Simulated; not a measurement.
# Gas equilibrium in the Si-H-Cl system over solid silicon: deposition, etching and selectivity, step by step

A worked calculation. Computed by a small Python program that keeps every step. Command: `OMP_NUM_THREADS=1 python calculate.py 3011531 3011532 out.jsonl sicl walk`. One thread of a shared host (Intel(R) Xeon(R) Processor @ 2.30GHz), about 0.2 s of CPU time with the checks. Intermediate numbers are printed to about 6 digits and carried at full precision; extremes and crossings named in words are read from the listed rows.

Ideal gas over pure silicon; species H2, HCl, SiCl4, SiHCl3, SiH2Cl2, SiCl2; Cl2 and SiH4 are negligible. Pressures in bar.

Inputs (values chosen for the exercise, modelled on the Si-H-Cl system):

| quantity | value | unit |
|---|---|---|
| temperature T | 1060 | K |
| pressure p | 0.03 | bar |
| source per H2 in the feed y_s | 0.03 | - |
| HCl per H2 in the feed y_h | 0.016 | - |
| start: log10 p(HCl)/bar | -2 | - |
| largest number of steps | 60 | - |

Silicon source: SiHCl3.

dH of formation from Si, H2, Cl2 (kJ/mol): HCl -94.08, SiCl4 -656.6, SiHCl3 -497.8, SiH2Cl2 -325.1, SiCl2 -170

dS of formation (J/(mol K)): HCl 5.98, SiCl4 -126, SiHCl3 -103, SiH2Cl2 -92.1, SiCl2 36

Constants: R = 8.314462618 J/(mol K).

## Equilibrium constants

K_i = exp[-(dH_i - T dS_i)/(R T)]. Eliminating Cl2 with HCl, a species SiH_a Cl_c has p = K_i K_HCl^(-c) p(HCl)^c p(H2)^((a - c)/2) =: Q_i p(HCl)^c p(H2)^((a - c)/2).

log10 K_i: HCl 4.9483, SiCl4 25.7738, SiHCl3 19.1500, SiH2Cl2 11.2092, SiCl2 10.2575

log10 Q_i: SiCl4 5.98049, SiHCl3 4.30502, SiH2Cl2 1.31256, SiCl2 0.36083

## Ratios in the feed

Per H2: Cl = 3 y_s + y_h, H = 2 + 1 y_s + y_h, Si = y_s. Cl/H is conserved; Si/Cl is not.

Cl/H = 0.0518084

Si/Cl in the feed = 0.283019

## Solving for the gas

Two unknowns: for a trial p(HCl), p(H2) follows from the sum of pressures = p; the residual is r = log10[(sum c p)/(2 p(H2) + sum a p)] - log10(Cl/H), the sums running over all species with c chlorine and a hydrogen atoms, HCl included. Newton steps in log10 p(HCl) with a backward difference of 1e-6; where no p(H2) fits (a dash) the trial is lowered by 0.5 and later steps stay below it, by halving; the larger root for p(H2) is taken; stop at |r| < 1e-10.

Iteration:

| step | log10 p(HCl) | p(H2) (bar) | residual r |
|---|---|---|---|
| 1 | -2.00000 | - | - |
| 2 | -2.50000 | - | - |
| 3 | -3.00000 | 0.0268110 | 4.86005e-01 |
| 4 | -3.11534 | 0.0284454 | 6.36258e-02 |
| 5 | -3.13494 | 0.0285977 | 1.09584e-03 |
| 6 | -3.13529 | 0.0286002 | 3.34147e-07 |
| 7 | -3.13529 | 0.0286002 | 0 |

partial pressures (bar): H2 0.0286002, HCl 7.32343e-04, SiCl4 3.36213e-04, SiHCl3 2.77199e-04, SiH2Cl2 1.10152e-05, SiCl2 4.30414e-05

converged (1 yes, 0 no) = 1

The main silicon carrier is SiCl4, with 50 % of the gaseous silicon.

## Deposition or etching

(Si/Cl) in equilibrium = sum of silicon species/(sum c p). Yield = 1 - (Si/Cl)eq/(Si/Cl)feed: positive for deposition, negative for etching. The feed is at the boundary when y_s/(Cl per H2) equals the equilibrium ratio.

Si/Cl in equilibrium = 0.221243

equilibrium yield = 0.218276

share of chlorine as HCl = 0.242747

Up to 22 % of the silicon fed can deposit. A small yield means low supersaturation, which suppresses nucleation on oxide masks and favours selective growth. Caution: at this temperature surface kinetics limit the rate, and the equilibrium yield only bounds the size of the real one.

## Temperature

The formulas are those given above.

Shares of the gaseous silicon, Si/Cl and yield (1 - (Si/Cl)eq/(Si/Cl)feed):

| T (K) | SiCl4 | SiHCl3 | SiH2Cl2 | SiCl2 | Si/Cl | yield |
|---|---|---|---|---|---|---|
| 900 | 0.525189 | 0.457827 | 0.0145325 | 0.002452 | 0.267169 | 0.056002 |
| 1000 | 0.526283 | 0.436426 | 0.0158682 | 0.021423 | 0.241922 | 0.145210 |
| 1100 | 0.468764 | 0.390728 | 0.0166236 | 0.123884 | 0.206523 | 0.270286 |
| 1200 | 0.281957 | 0.262661 | 0.0141757 | 0.441207 | 0.176736 | 0.375534 |
| 1300 | 0.079479 | 0.098213 | 0.0078264 | 0.814481 | 0.169004 | 0.402854 |
| 1400 | 0.013960 | 0.025493 | 0.0032910 | 0.957256 | 0.174539 | 0.383295 |
| 1500 | 0.002540 | 0.006813 | 0.0013992 | 0.989248 | 0.182360 | 0.355660 |
| 1600 | 0.000549 | 0.002083 | 0.0006484 | 0.996720 | 0.189818 | 0.329310 |

Si/Cl in equilibrium is least among these rows at 1300 K (0.1690), where the yield peaks at 0.403. On the cool side the chlorosilanes are stable and hold silicon; on the hot side SiCl2, favoured by entropy, takes it back (0.2 % of the gaseous silicon at 900 K, 99.7 % at 1600 K).

## Source concentration

No added HCl in this table; deposit per H2 = y_s x yield.

At T and p:

| y_s | Cl/H | Si/Cl | yield | deposit per H2 |
|---|---|---|---|---|
| 0.001 | 0.001499 | 0.013744 | 0.958769 | 0.0009588 |
| 0.003 | 0.004493 | 0.057200 | 0.828400 | 0.0024852 |
| 0.01 | 0.014925 | 0.151177 | 0.546468 | 0.0054647 |
| 0.03 | 0.044335 | 0.215078 | 0.354767 | 0.0106430 |
| 0.06 | 0.087379 | 0.237397 | 0.287809 | 0.0172686 |
| 0.1 | 0.142857 | 0.247396 | 0.257813 | 0.0257813 |
| 0.2 | 0.272727 | 0.255086 | 0.234741 | 0.0469483 |
| 0.35 | 0.446809 | 0.258078 | 0.225766 | 0.0790181 |

The yield falls from 0.959 to 0.226 as the chlorine content rises, because the chlorides go as higher powers of p(HCl). The deposit per H2 still rises in the last row.

Checks made by the program: sum of pressures and Cl/H (relative difference below 1e-10).
